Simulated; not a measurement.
# Worked calculation: interface traps by the conductance method, one level

Computed by a small program: `OMP_NUM_THREADS=1 python calculate.py 2030144 2030145 out.jsonl`, one thread of a shared Intel Xeon 2.30GHz, about 0.01 s for the whole run. Printed values are rounded.

MOS capacitor on an n-type substrate; psi is the band bending, negative in depletion; only majority carriers are counted. The traps exchange electrons with the conduction band; their admittance lies in parallel with Cd, and that pair in series with Cox and Rs. w = 2 pi f.

Parameters, values chosen for the exercise; band and dielectric values close to those of silicon:
```
symbol,value,unit,meaning
T,300,K,temperature
eps_r,11.7,,relative permittivity
Nd,1.1e17,cm^-3,donor density
EOT,1.7,nm,equivalent oxide thickness
ps,-0.306,V,band bending psi
sn,6.9e-17,cm^2,capture cross-section for electrons
vth,2.4e7,cm/s,thermal velocity
Nt,1.4e10,cm^-2,density of the level
Rs,0,ohm cm^2,series resistance times area
ft,0.73,,occupation of the level at this bias
f,75,Hz,signal frequency
```

Constants: q = 1.602176634e-19 C, kB = 1.380649e-23 J/K, Vt = kB T/q, eps0 = 8.8541878128e-14 F/cm where lengths are in cm. Results are converted to the units shown.

## Capacitances and time constant

Cox = 3.9 eps0/EOT, LD = sqrt(eps0 eps_r Vt/(q Nd)), u = psi/Vt, Cd = (eps0 eps_r/(sqrt(2) LD)) |exp(u) - 1|/sqrt(exp(u) - u - 1); ns = Nd exp(u); tau = ft/(sn vth ns), Cit = q Nt ft (1 - ft)/Vt.

Cox = 2031.25 nF/cm^2
Cd = 180.512 nF/cm^2
ns = 7.95827e11 cm^-3
tau = 5.53916e-4 s
Cit = 17.1014 nF/cm^2

## Parallel conductance and capacitance

With x = w tau: Gp/w = Cit x/(1 + x^2), Cp = Cd + Cit/(1 + x^2).

x = 0.261027
Gp/w = 4.17917 nF/cm^2
Cp = 196.523 nF/cm^2

The peak of Gp/w lies at x = 1 with the height 0.5 Cit; this frequency gives 0.244 Cit.

## What the bridge reads

Z = Rs + 1/(i w Cox) + 1/(Gp + i w Cp); the bridge reads 1/Z = Gm + i w Cm.

Cm = 179.193 nF/cm^2
Gm/w = 3.47435 nF/cm^2

## Extraction from the readings

Ignoring Rs: Gp/w = w Cox^2 Gm/[Gm^2 + w^2 (Cox - Cm)^2].

extracted Gp/w = 4.17917 nF/cm^2

With Rs = 0 this returns Gp/w exactly.
